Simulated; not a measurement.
Diffusion-limited precipitation (Ham) of oxygen in silicon, with curvature and internal gettering. Changing the time t. Computed by a small Python program. Command: `OMP_NUM_THREADS=1 python calculate.py 3001468 3001469 out.jsonl oxyprecip sweep`. One thread of a shared host (Intel(R) Xeon(R) Processor @ 2.30GHz), about 0.03 s of CPU time with the checks.

N equal spheres grow from a supersaturated solution; each draws the steady flux of an isolated sphere, and the matrix concentration C falls as they grow.

Inputs (values chosen for the exercise, modelled on interstitial oxygen and iron in Czochralski silicon):

| quantity | value | unit |
|---|---|---|
| oxygen concentration C0 | 8.9e+17 | 1/cm^3 |
| solubility prefactor | 9.4e+22 | 1/cm^3 |
| solubility energy | 1.52 | eV |
| diffusion prefactor | 0.14 | cm^2/s |
| diffusion energy | 2.54 | eV |
| oxygen density in the precipitate C_p | 4.6e+22 | 1/cm^3 |
| interface energy gamma | 0.5 | J/m^2 |
| precipitate density N | 2.8e+09 | 1/cm^3 |
| starting radius r0 | 4.3 | nm |
| temperature T | 900 | C |

Constants: k_B = 8.617333262e-05 eV/K; k_B = 1.380649e-23 J/K.

Method:
- C* and D are prefactor x exp(-energy/(k_B T)); S = C0/C*; capillary length l = 2 gamma/(C_p k_B T); critical radius r_c = l/ln S (strain ignored).
- Temperatures in kelvin are T(C) + 273.15.
- dr/dt = D (C - C* exp(l/r))/(C_p r), C = C0 - (4 pi/3) N C_p (r^3 - r0^3), integrated adaptively (tolerance 1e-10); oxygen precipitated = C0 - C, its share of the excess = (C0 - C)/(C0 - C*).

One run for each value:

| time t (h) | radius r (nm) | oxygen precipitated (1/cm^3) | share of the excess precipitated |
|---|---|---|---|
| 0.1 | 4.6 | 8.208e+12 | 9.519e-06 |
| 0.3 | 5.0 | 2.601e+13 | 3.017e-05 |
| 1 | 6.4 | 1.010e+14 | 1.171e-04 |
| 3 | 9.4 | 3.983e+14 | 4.620e-04 |
| 10 | 15.8 | 2.074e+15 | 2.405e-03 |
| 30 | 26.6 | 1.012e+16 | 1.173e-02 |
| 100 | 47.6 | 5.816e+16 | 6.745e-02 |
| 300 | 77.9 | 2.551e+17 | 2.958e-01 |
| 1000 | 110.5 | 7.272e+17 | 8.434e-01 |

Over the rows, radius r (nm) rises from 4.56 to 110 (exponent d ln y / d ln x 0.091 between the first rows and 0.29 between the last); oxygen precipitated (1/cm^3) rises from 8.21e12 to 7.27e17 (exponent d ln y / d ln x 1.1 between the first rows and 0.87 between the last); share of the excess precipitated rises from 9.52e-6 to 0.843 (exponent d ln y / d ln x 1.1 between the first rows and 0.87 between the last).
